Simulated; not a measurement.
# Interface traps by the conductance method, a continuum of levels: effects of single changes

MOS capacitor on an n-type substrate; psi is the band bending, negative in depletion; only majority carriers are counted. The traps exchange electrons with the conduction band; their admittance lies in parallel with Cd, and that pair in series with Cox and Rs. w = 2 pi f.

Values chosen for this exercise; band and dielectric values close to those of gallium arsenide:
- T = 350 K (temperature)
- eps_r = 13.1 (relative permittivity)
- Nd = 5.6e16 cm^-3 (donor density)
- EOT = 1.9 nm (equivalent oxide thickness)
- ps = -0.24 V (band bending psi)
- sn = 1.3e-17 cm^2 (capture cross-section for electrons)
- vth = 4.8e7 cm/s (thermal velocity)
- Dit = 7e10 cm^-2 eV^-1 (interface trap density)
- Rs = 0.0045 ohm cm^2 (series resistance times area)

Constants: q = 1.602176634e-19 C, kB = 1.380649e-23 J/K, Vt = kB T/q, eps0 = 8.8541878128e-14 F/cm where lengths are in cm. Results are converted to the units shown.

Each table varies one quantity; the others keep the values above.

## Admittance against frequency

Cox = 3.9 eps0/EOT, LD = sqrt(eps0 eps_r Vt/(q Nd)), u = psi/Vt, Cd = (eps0 eps_r/(sqrt(2) LD)) |exp(u) - 1|/sqrt(exp(u) - u - 1); ns = Nd exp(u); tau = 1/(sn vth ns), Cit = q Dit (Dit per eV). With x = w tau: Gp/w = Cit ln(1 + x^2)/(2 x), Cp = Cd + Cit arctan(x)/x. Z = Rs + 1/(i w Cox) + 1/(Gp + i w Cp); the bridge reads 1/Z = Gm + i w Cm. Ignoring Rs: Gp/w = w Cox^2 Gm/[Gm^2 + w^2 (Cox - Cm)^2].

Admittance against frequency:
```
f (Hz)	x	Gp/w (nF/cm^2)	Cp (nF/cm^2)	Cm (nF/cm^2)	Gm/w (nF/cm^2)	extracted Gp/w (nF/cm^2)
55	0.02825	0.1584	168.6	154.3	0.1326	0.1584
130	0.06677	0.3736	168.6	154.3	0.3129	0.3737
310	0.1592	0.8818	168.5	154.2	0.7387	0.8820
730	0.3750	1.967	168.1	153.9	1.649	1.968
1700	0.8732	3.639	166.6	152.6	3.055	3.641
4100	2.106	4.508	163.4	149.9	3.797	4.511
9600	4.931	3.675	160.5	147.5	3.108	3.682
23000	11.81	2.348	158.8	146.1	1.999	2.364
54000	27.74	1.344	158.0	145.4	1.170	1.382
1.3e5	66.77	0.7057	157.7	145.1	0.6749	0.7971
```

Gp/w goes from 0.158 through a maximum of 4.51 (at f = 4100 Hz among the rows listed) to 0.706 nF/cm^2; the exact peak is 4.51 nF/cm^2 at 3860 Hz. Cp falls from 169 towards Cd = 157 nF/cm^2 as the traps cease to follow. Among the rows the measured Gm/w is largest at 4100 Hz.

## The peak against band bending

The peak lies at x = 1.9803 with Gp/w = 0.40237 Cit. Dit and sn are taken as constant. The last column is the peak Gm/w reading at that frequency, Z = Rs + 1/(i w Cox) + 1/(Gp + i w Cp); the bridge reads 1/Z = Gm + i w Cm.

Results:
```
ps (V)	tau (s)	peak frequency (Hz)	Cd (nF/cm^2)	Gm/w there (nF/cm^2)
-0.06	2.0921e-7	1.5065e6	337.87	6.7537
-0.106	9.6152e-7	3.2779e5	252.65	3.9333
-0.151	4.2750e-6	73726	205.95	3.6936
-0.196	1.9007e-5	16582	176.84	3.7374
-0.241	8.4503e-5	3729.7	157.04	3.8017
-0.332	0.0017267	182.53	131.30	3.9001
-0.377	0.0076769	41.055	122.48	3.9354
-0.422	0.034132	9.2340	115.24	3.9649
```

Estimate the missing row, ps = -0.287 V.

Computed row:
```
ps (V)	tau (s)	peak frequency (Hz)	Cd (nF/cm^2)	Gm/w there (nF/cm^2)
-0.287	3.8837e-4	811.53	142.32	3.8568
```

With this row back in the table: The peak frequency falls from 1.51e6 to 9.23 Hz, a decade for every 69.4 mV of band bending, since ns falls as exp(psi/Vt). A bridge working from 100 Hz to 1 MHz sees the peak in 6 of these 9 rows, a window of 0.278 eV. The height of Gp/w stays at 4.51 nF/cm^2, while the reading Gm/w goes from 6.75 through a minimum of 3.69 (at ps = -0.151 V among the rows listed) to 3.96 nF/cm^2. Rs adds its own loss at the high peak frequencies: in the first row the reading is 2.12 times the 3.19 nF/cm^2 of a rerun with Rs = 0.

A small program, `OMP_NUM_THREADS=1 python calculate.py 2030160 2030161 out.jsonl`; Intel Xeon 2.30GHz, shared host, one thread, about 0.02 s.
